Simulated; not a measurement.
## Interface traps by the conductance method, a continuum of levels: admittance against frequency

MOS capacitor on an n-type substrate; psi is the band bending, negative in depletion; only majority carriers are counted. The traps exchange electrons with the conduction band; their admittance lies in parallel with Cd, and that pair in series with Cox and Rs. w = 2 pi f.

Cox = 3.9 eps0/EOT, LD = sqrt(eps0 eps_r Vt/(q Nd)), u = psi/Vt, Cd = (eps0 eps_r/(sqrt(2) LD)) |exp(u) - 1|/sqrt(exp(u) - u - 1); ns = Nd exp(u); tau = 1/(sn vth ns), Cit = q Dit (Dit per eV). With x = w tau: Gp/w = Cit ln(1 + x^2)/(2 x), Cp = Cd + Cit arctan(x)/x. Z = Rs + 1/(i w Cox) + 1/(Gp + i w Cp); the bridge reads 1/Z = Gm + i w Cm. Ignoring Rs: Gp/w = w Cox^2 Gm/[Gm^2 + w^2 (Cox - Cm)^2].

Parameters, values chosen for the exercise; band and dielectric values close to those of gallium arsenide: temperature T = 300 K; relative permittivity eps_r = 13.1; donor density Nd = 4.4e16 cm^-3; equivalent oxide thickness EOT = 3.3 nm; band bending psi ps = -0.205 V; capture cross-section for electrons sn = 9.3e-17 cm^2; thermal velocity vth = 4.6e7 cm/s; interface trap density Dit = 7.7e10 cm^-2 eV^-1; series resistance times area Rs = 0 ohm cm^2.

Constants: q = 1.602176634e-19 C, kB = 1.380649e-23 J/K, Vt = kB T/q, eps0 = 8.8541878128e-14 F/cm where lengths are in cm. Results are converted to the units shown.

Results:
```
f (Hz),x,Gp/w (nF/cm^2),Cp (nF/cm^2),Cm (nF/cm^2),Gm/w (nF/cm^2),extracted Gp/w (nF/cm^2)
270,0.02504,0.1544,163.3,141.3,0.1155,0.1544
1300,0.1206,0.7384,163.3,141.2,0.5525,0.7384
3000,0.2783,1.653,163.0,141.1,1.238,1.653
6700,0.6215,3.241,162.0,140.3,2.430,3.241
15000,1.391,4.775,159.4,138.4,3.596,4.775
34000,3.154,4.680,156.0,135.7,3.545,4.680
76000,7.049,3.435,153.5,133.9,2.612,3.435
1.7e5,15.77,2.159,152.2,132.9,1.646,2.159
3.8e5,35.25,1.247,151.5,132.4,0.9515,1.247
8.6e5,79.77,0.6773,151.3,132.1,0.5170,0.6773
```

Estimate the missing row, f = 600 Hz.

Computed row:
```
f (Hz),x,Gp/w (nF/cm^2),Cp (nF/cm^2),Cm (nF/cm^2),Gm/w (nF/cm^2),extracted Gp/w (nF/cm^2)
600,0.05565,0.3428,163.3,141.3,0.2564,0.3428
```

With this row back in the table: Gp/w goes from 0.154 through a maximum of 4.77 (at f = 15000 Hz among the rows listed) to 0.677 nF/cm^2; the exact peak is 4.96 nF/cm^2 at 21300 Hz. Cp falls from 163 towards Cd = 151 nF/cm^2 as the traps cease to follow. Among the rows the measured Gm/w is largest at 15000 Hz.

A small program, `OMP_NUM_THREADS=1 python calculate.py 2030141 2030142 out.jsonl`; Intel Xeon 2.30GHz, shared host, one thread, about 0.02 s.
